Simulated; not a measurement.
# Changing the dislocation density N_dis

Model: mobility limited by charged threading dislocations. Computed by a small Python program. Command: `OMP_NUM_THREADS=1 python calculate.py 3026106 3026107 out.jsonl disl sweep`. One thread of a shared host (Intel(R) Xeon(R) Processor @ 2.30GHz), about 0.01 s of CPU time with the checks.

Parallel lines trap electrons, one site every c, and the current flows across them. Donors are taken as fully ionised and statistics as non-degenerate; SI units, mass times m_0.

Inputs (values chosen for the exercise, modelled on ZnO):

| quantity | value | unit |
|---|---|---|
| effective mass m | 0.27 | m_0 |
| permittivity eps | 8.1 | - |
| site spacing c along the line | 5.2 | angstrom |
| largest filling f_0 | 0.5 | - |
| acceptor level E_t below the band edge | 0.84 | eV |
| donor density N | 2.4e+17 | 1/cm^3 |
| lattice mobility at 300 K | 370 | cm^2/(V s) |
| temperature T | 300 | K |

Band: parabolic. Filling of the line: limited by its own charge.

Constants: m_0 = 9.1093837015e-31 kg; k_B = 1.380649e-23 J/K; hbar = 1.054571817e-34 J s; e^2/(4 pi eps_0) = 14.39964548 eV angstrom; k_B = 8.617333262e-05 eV/K; eps_0 = 8.8541878128e-12 F/m; e = 1.602176634e-19 C.

Method:
- Filling f solves f = min(f_0, f*), where f* makes the line potential equal the available energy: (e^2 f/(4 pi eps eps_0 c)) (2 ln(R/r_0) - 1) = E_t - k_B T ln(N_c/N), R = sqrt(f/(pi c N)) the Read radius, r_0 = c/f, N_c = 2 (m k_B T/(2 pi hbar^2))^(3/2). Free electrons n = N - f N_dis/c; screening length lambda = sqrt(eps eps_0 k_B T/(e^2 n)).
- tau(k) = hbar^3 (eps eps_0)^2 c^2 (1 + 4 lambda^2 k^2)^(3/2)/(N_dis m e^4 f^2 lambda^4), k the wave number across the lines; mu_dis = (e/m) int x tau exp(-x) dx with x = hbar^2 k^2/(2 m k_B T), 160 Gauss-Legendre points in sqrt(x) from 0 to sqrt(32). Closed form for lambda k >> 1: mu = 30 sqrt(2 pi) (eps eps_0)^2 c^2 (k_B T)^(3/2)/(N_dis e^3 f^2 lambda sqrt(m)).
- Other processes: Brooks-Herring mobility of a classical gas, mu_I = 128 sqrt(2 pi) (eps eps_0)^2 (k_B T)^(3/2)/(N e^3 sqrt(m) [ln(1 + b) - b/(1 + b)]), b = 24 m k_B T lambda^2/hbar^2; lattice mobility times (T/300 K)^(-2); Matthiessen's rule.

One run for each value:

| dislocation density N_dis (1/cm^2) | total mobility (cm^2/(V s)) | dislocation mobility (cm^2/(V s)) | share of electrons trapped (%) | resistivity (ohm cm) |
|---|---|---|---|---|
| 1.00e+06 | 321.28 | 1.1853e+07 | 3.2931e-03 | 0.0809 |
| 3.60e+06 | 321.26 | 3.2923e+06 | 1.1855e-02 | 0.0810 |
| 1.30e+07 | 321.17 | 9.1157e+05 | 4.2811e-02 | 0.0810 |
| 4.60e+07 | 320.87 | 2.5747e+05 | 1.5148e-01 | 0.0812 |
| 1.70e+08 | 319.75 | 6.9522e+04 | 5.5983e-01 | 0.0818 |
| 6.00e+08 | 315.88 | 1.9552e+04 | 1.9759e+00 | 0.0840 |
| 2.20e+09 | 301.79 | 5.1826e+03 | 7.2449e+00 | 0.0929 |
| 7.70e+09 | 256.44 | 1.3243e+03 | 2.5357e+01 | 0.1359 |
| 2.80e+10 | 83.40 | 1.1634e+02 | 9.2208e+01 | 4.0017 |

Over the rows, total mobility (cm^2/(V s)) falls from 321 to 83.4; dislocation mobility (cm^2/(V s)) falls from 1.19e7 to 116 (exponent d ln y / d ln x -1.0 between the first rows and -1.9 between the last); share of electrons trapped (%) rises from 0.00329 to 92.2 (exponent d ln y / d ln x about 1.0 throughout). At the low end the exponent of dislocation mobility is -1.00, close to -1: independent lines. The mobility has lost 10 % between 2.20e9 and 7.70e9 per cm^2. Left out: 1.00e11 (the lines trap nearly all electrons).

Caution (rows 1.00e6, 3.60e6, 1.30e7, 4.60e7, 1.70e8, 6.00e8, 2.20e9, 7.70e9): the Read radius sqrt(f/(pi c N)) exceeds three screening lengths: the line potential is not weak, and the Born approximation overstates the scattering, possibly several times. Caution (rows 2.80e10): the cylinders begin to overlap, so barriers and percolation replace independent scattering.

Extremes, crossings and ranges named in words are read from the listed rows.
